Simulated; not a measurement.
# Changing the time t

Model: interstitial-substitutional diffusion of a fast metal impurity in a wafer (kick-out and dissociative mechanisms). Computed by a small Python program. Command: `OMP_NUM_THREADS=1 python calculate.py 3017870 3017871 out.jsonl kickout sweep`. One thread of a shared host (Intel(R) Xeon(R) Processor @ 2.30GHz), about 1 s of CPU time with the checks.

The metal moves as an interstitial A_i and dissolves on lattice sites either by kicking out a self-interstitial (A_i = A_s + I) or by filling a vacancy (A_i + V = A_s). With A_i at its solubility, local equilibrium and c = C_s/C_s*, self-interstitials and vacancies obey C_I/C_I* = 1/c and C_V/C_V* = c.

Inputs (values chosen for the exercise, loosely like those of a heavy transition metal in silicon):
```
quantity                            value      unit
prefactor of D_i C_i*             3.7e+22  1/(cm s)
energy of D_i C_i*                   3.14        eV
prefactor of D_I C_I*             1.9e+26  1/(cm s)
energy of D_I C_I*                   4.96        eV
prefactor of D_V C_V*             4.8e+22  1/(cm s)
energy of D_V C_V*                   4.16        eV
prefactor of the solubility C_s*  3.7e+24    1/cm^3
energy of C_s*                       2.09        eV
temperature T                         900         C
wafer thickness d                     400        um
```

Constants: k_B = 8.617333262e-05 eV/K.

Method:
- Each transport product and the solubility is prefactor x exp(-energy/(k_B T)). D_A = D_i C_i*/C_s*, D_K = D_I C_I*/C_s*, D_F = D_V C_V*/C_s*.
- Temperatures in kelvin are T(C) + 273.15.
- Pure kick-out: the centre rises as c_m = (2/d) sqrt(pi D_K t) while c_m is small. Pure dissociative or sink-rich cases give erfc profiles with depth 2 sqrt(D_F t) or 2 sqrt(D_A t). The short time that the interstitial metal needs to fill the wafer is neglected.
- In defect-free silicon dc/dt = d/dx [(D_K/c^2 + D_F) dc/dx], c = 1 at both faces.
- Numerical solution on half the wafer: 70 cells graded towards the face (edges at (d/2)(j/70)^2.5), flux = -gradient of the potential u = -D_K/c + D_F c, start c = 1e-4, stiff integration with tolerance 1e-6; results hold three digits (further zeros are padding). Metal per area = 2 C_s* x integral of c over the half wafer.

One run for each value:
```
time t (s)  centre value c, numerical  centre value c_m, closed form  metal dissolved per area (1/cm^2)
200                           0.00615                        0.00615                           2.53e+12
630                           0.01090                        0.01091                           4.25e+12
2000                          0.01940                        0.01944                           7.13e+12
6100                          0.03400                        0.03395                           1.17e+13
19000                         0.05990                        0.05991                           1.90e+13
59000                         0.10600                        0.10558                           3.06e+13
180000                        0.18500                        0.18441                           4.79e+13
```

Over the rows, centre value c, numerical rises from 0.00615 to 0.185 (exponent d ln y / d ln x about 0.50 throughout); centre value c_m, closed form rises from 0.00615 to 0.184 (exponent d ln y / d ln x about 0.50 throughout); metal dissolved per area (1/cm^2) rises from 2.53e12 to 4.79e13 (exponent d ln y / d ln x 0.45 between the first rows and 0.40 between the last). The exponent of centre value c, numerical stays at 0.50: the kick-out law. At the low end the exponent of metal dissolved per area is 0.45, close to 0.50: diffusive uptake.
